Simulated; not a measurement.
Mobility limited by charged threading dislocations: one step, computed by a small program. Command: `OMP_NUM_THREADS=1 python calculate.py 3028489 3028490 out.jsonl disl walk`. One thread of a shared host (Intel(R) Xeon(R) Processor @ 2.30GHz), about 0.01 s of CPU time with the checks.

Parallel lines trap electrons, one site every c, and the current flows across them. Donors are taken as fully ionised and statistics as non-degenerate; SI units, mass times m_0.

Task: Line charge and screening. Filling f solves f = min(f_0, f*), where f* makes the line potential equal the available energy: (e^2 f/(4 pi eps eps_0 c)) (2 ln(R/r_0) - 1) = E_t - k_B T ln(N_c/N), R = sqrt(f/(pi c N)) the Read radius, r_0 = c/f, N_c = 2 (m k_B T/(2 pi hbar^2))^(3/2). Free electrons n = N - f N_dis/c; screening length lambda = sqrt(eps eps_0 k_B T/(e^2 n)).

Inputs (values chosen for the exercise, modelled on GaN):

| quantity | value | unit |
|---|---|---|
| effective mass m | 0.2 | m_0 |
| permittivity eps | 9.7 | - |
| site spacing c along the line | 5.185 | angstrom |
| largest filling f_0 | 0.5 | - |
| acceptor level E_t below the band edge | 0.55 | eV |
| dislocation density N_dis | 2e+08 | 1/cm^2 |
| donor density N | 4.4e+16 | 1/cm^3 |
| temperature T | 300 | K |

Band: parabolic. Filling of the line: limited by its own charge.

Constants: m_0 = 9.1093837015e-31 kg; k_B = 1.380649e-23 J/K; hbar = 1.054571817e-34 J s; e^2/(4 pi eps_0) = 14.39964548 eV angstrom; k_B = 8.617333262e-05 eV/K; eps_0 = 8.8541878128e-12 F/m; e = 1.602176634e-19 C.

Give: filling f; Read radius R; free electrons n; screening length lambda; share of electrons trapped.

Result:

filling f = 0.26609

Read radius R = 60.931 nm

free electrons n = 4.2974e+16 1/cm^3

screening length lambda = 17.958 nm

share of electrons trapped = 2.3327 %

The charge of the line limits its filling below f_0. The depleted cylinders cover 2.3 % of the area; the mean distance between lines is 707 nm. Caution: the Read radius sqrt(f/(pi c N)) exceeds three screening lengths: the line potential is not weak, and the Born approximation overstates the scattering, possibly several times.
